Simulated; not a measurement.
Worked calculation: speciation in dilute and buffered hydrofluoric acid, oxide etch rate and bath loading. Computed by a small Python program that keeps every step. Command: `OMP_NUM_THREADS=1 python calculate.py 3121560 3121561 out.jsonl hfetch walk`. One thread of a shared host (Intel(R) Xeon(R) Processor @ 2.30GHz), about 0.01 s of CPU time with the checks. Intermediate numbers are printed to about 5 digits and carried at full precision; extremes and crossings named in words are read from the listed rows.

Concentrations stand for activities, NH4+ and Cl- are spectators, and water ionisation is neglected. H, F and HF2 denote the ions H+, F- and HF2-. The base temperature is 298 K.

Inputs (values chosen for the exercise, of the order of those for thermal oxide at room temperature):

| quantity | value | unit |
|---|---|---|
| HF added | 1.1 | mol/L |
| NH4F added | 1.6 | mol/L |
| HCl added | 0 | mol/L |
| K1 = [H][F]/[HF] | 0.000651 | mol/L |
| K2 = [HF2]/([HF][F]) | 3.58 | L/mol |
| K3 = [H2F2]/[HF]^2 | 2.48 | L/mol |
| rate constant of neutral HF k_a | 9.8 | nm L/(min mol) |
| rate constant of HF2 k_b | 52 | nm L/(min mol) |
| activation energy | 0.42 | eV |
| temperature error | 0.68 | K |
| oxide removed per wafer | 6.4 | nm |
| wafer diameter | 20 | cm |
| bath volume | 5 | L |
| wafers processed | 200 | - |

Constants: k_B = 8.617333262e-05 eV/K.

## One trial

Fluoride balance: [HF] + [F] + 2 [HF2] + 2 [H2F2] = HF added + NH4F added. Acid balance: [H] + [HF] + [HF2] + 2 [H2F2] = HF added + HCl added. For a trial [H], [HF] = [H][F]/K1, and the fluoride balance is a quadratic in [F]. Take pH = 3. The residual is the left side of the acid balance less the right.

[F] = 0.29350 mol/L

[HF] = 0.45085 mol/L

[HF2] = 0.47373 mol/L

[H2F2] = 0.50410 mol/L

residual = 0.83377 mol/L

The residual is positive: the trial holds too much acid, so the pH lies above 3.

## Bisection in pH

Ten halvings of the interval from -1 to 7; a positive residual moves the lower end up.

Steps:

| step | low | high | trial pH | residual (mol/L) |
|---|---|---|---|---|
| 1 | -1.000000 | 7.00000 | 3.0000 | 8.3377e-01 |
| 2 | 3.000000 | 7.00000 | 5.0000 | -8.0681e-01 |
| 3 | 3.000000 | 5.00000 | 4.0000 | -1.4141e-01 |
| 4 | 3.000000 | 4.00000 | 3.5000 | 3.1533e-01 |
| 5 | 3.500000 | 4.00000 | 3.7500 | 7.5586e-02 |
| 6 | 3.750000 | 4.00000 | 3.8750 | -3.5633e-02 |
| 7 | 3.750000 | 3.87500 | 3.8125 | 1.9268e-02 |
| 8 | 3.812500 | 3.87500 | 3.8438 | -8.3569e-03 |
| 9 | 3.812500 | 3.84375 | 3.8281 | 5.4115e-03 |
| 10 | 3.828125 | 3.84375 | 3.8359 | -1.4836e-03 |

## Equilibrium

The root is refined to 1e-13 in pH = -log10 [H].

pH = 3.8343

[F] = 0.91935 mol/L

[HF] = 0.20685 mol/L

[HF2] = 0.68079 mol/L

[H2F2] = 0.10611 mol/L

The largest share of the fluorine, 50 %, is in HF2-. Caution: at ionic strengths above about 0.5 mol/L activities differ much from concentrations, so pH and rates are only indicative.

## Etch rate

Rate = k_a ([HF] + 2 [H2F2]) + k_b [HF2], an empirical two-term form. Time = oxide/rate; a temperature error changes the rate by exp((E_a/k_B)(1/298 - 1/(298 + error))) - 1.

etch rate = 39.508 nm/min

share of HF2 in the rate = 89.605 %

etch time = 9.7196 s

rate change from the temperature error = 3.7938 %

## Trading HF for NH4F at fixed fluoride

Total fluoride is held at HF + NH4F added, without HCl; x is the share added as HF.

Against x:

| x | pH | [F] (mol/L) | [HF] (mol/L) | [HF2] (mol/L) | rate (nm/min) |
|---|---|---|---|---|---|
| 0.05 | 5.4364 | 2.4447 | 0.01375 | 0.12031 | 6.400 |
| 0.15 | 4.7847 | 1.9513 | 0.04921 | 0.34376 | 18.476 |
| 0.30 | 4.1864 | 1.2922 | 0.12924 | 0.59786 | 33.167 |
| 0.40 | 3.8570 | 0.9420 | 0.20110 | 0.67817 | 39.201 |
| 0.50 | 3.5658 | 0.6731 | 0.28099 | 0.67713 | 41.802 |
| 0.60 | 3.3012 | 0.4709 | 0.36156 | 0.60956 | 41.595 |
| 0.75 | 2.9074 | 0.2502 | 0.47563 | 0.42604 | 37.812 |
| 0.90 | 2.3745 | 0.0893 | 0.57885 | 0.18497 | 31.578 |
| 1.00 | 1.4341 | 0.0112 | 0.63536 | 0.02556 | 27.178 |

[HF2] is largest at x = 0.4 and the rate at x = 0.5 among these rows; HF2 needs both HF and F. At its best the mixture etches 1.54 times as fast as HF alone.

## Bath loading

Loading: SiO2 + 6 HF -> 2 H + SiF6(2-) + 2 H2O. With y mol/L of oxide dissolved, 6 y of fluoride is bound and 4 y of acid is used up: the balances use fluoride - 6 y and acid - 4 y. y = wafers x area x thickness x 0.03745 mol/cm^3/volume, one face of each wafer.

oxide dissolved y = 0.30119 mmol/L

pH after loading = 3.8347

rate after loading = 39.470 nm/min

change of the rate = -0.096020 %

Checks made by the program: charge balance [H] + [NH4] = [F] + [HF2] + [Cl] (relative difference below 1e-10).
